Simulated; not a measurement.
# Changing the doping N

Model: current of a Schottky diode by thermionic-emission-diffusion theory, and its read-back from I-V-T and C-V data. Computed by a small Python program. Command: `OMP_NUM_THREADS=1 python calculate.py 3014790 3014791 out.jsonl schottky sweep`. One thread of a shared host (Intel(R) Xeon(R) Processor @ 2.30GHz), about 0.01 s of CPU time with the checks.

Full ionisation, no tunnelling, no recombination current. V is the voltage across the junction itself, forward positive.

Inputs (values chosen for the exercise, modelled on n-type Ga2O3): Richardson constant A* = 33.8 A/(cm^2 K^2); effective density of states at 300 K, N_c = 3.7e+18 1/cm^3; permittivity eps = 10.2; mobility mu = 150 cm^2/(V s); barrier without image force phi_0 (mean) = 1.02 eV; series resistance R_s = 1.5 milliohm cm^2; junction voltage V = 0.47 V; temperature T = 350 K; standard deviation sigma = 76 meV; relative change of sigma^2 with bias, rho = 0.45 1/V.

Barrier: Gaussian spread of heights.

Constants: k_B = 8.617333262e-05 eV/K; e = 1.602176634e-19 C; eps_0 = 8.8541878128e-12 F/m.

Method:
- N_c(T) = N_c (T/300 K)^(3/2); V_bi = phi_0 - (k_B T/e) ln(N_c(T)/N); surface field F = sqrt(2 e N (V_bi - V - k_B T/e)/(eps eps_0)); image lowering d_phi = sqrt(e F/(4 pi eps eps_0)); effective barrier phi = phi_0 - d_phi - sigma^2 (1 - rho V)/(2 k_B T).
- Collection velocity v_R = A* T^2/(e N_c(T)); diffusion velocity v_D = mu F; J = e N_c(T) v_R/(1 + v_R/v_D) exp(-phi/k_B T) [exp(e V/k_B T) - 1].
- Terminal voltage V + J R_s.
- Ideality n = (e/k_B T)/(d ln J/dV) by a central difference of +/- 1 mV; J_0 = J exp(-e V/(n k_B T)); apparent barrier phi_IV = k_B T ln(A* T^2/J_0); a C-V plot gives phi_CV = phi_0, the mean without lowering.

One run for each value:
```
doping N (1/cm^3)  ideality factor n  image lowering (meV)  current density J (A/cm^2)  v_D (cm/s)
1.00e+14                      1.1400                 6.099                      0.0496  3.9517e+05
3.00e+14                      1.1241                 8.346                      0.0946  7.4016e+05
9.30e+14                      1.1109                11.467                      0.1793  1.3970e+06
2.80e+15                      1.1001                15.561                      0.3234  2.5727e+06
8.60e+15                      1.0914                21.165                      0.5675  4.7596e+06
2.60e+16                      1.0857                28.589                      0.9591  8.6841e+06
8.00e+16                      1.0837                38.717                      1.6308  1.5928e+07
2.40e+17                      1.0857                51.986                      2.8608  2.8715e+07
7.40e+17                      1.0917                70.208                      5.6473  5.2374e+07
```

Over the rows, ideality factor n goes from 1.14 through a minimum among these rows, 1.08 at 8.00e16, to 1.09; image lowering (meV) rises from 6.10 to 70.2 (exponent d ln y / d ln x 0.29 between the first rows and 0.27 between the last); current density J (A/cm^2) rises from 0.0496 to 5.65 (exponent d ln y / d ln x between 0.47 and 0.60). The exponent of image lowering stays between 0.27 and 0.29, near 0.25: F grows as N^(1/2) and the lowering as F^(1/2). Tunnelling, left out, adds to n at the high end.

Extremes, crossings and ranges named in words are read from the listed rows.
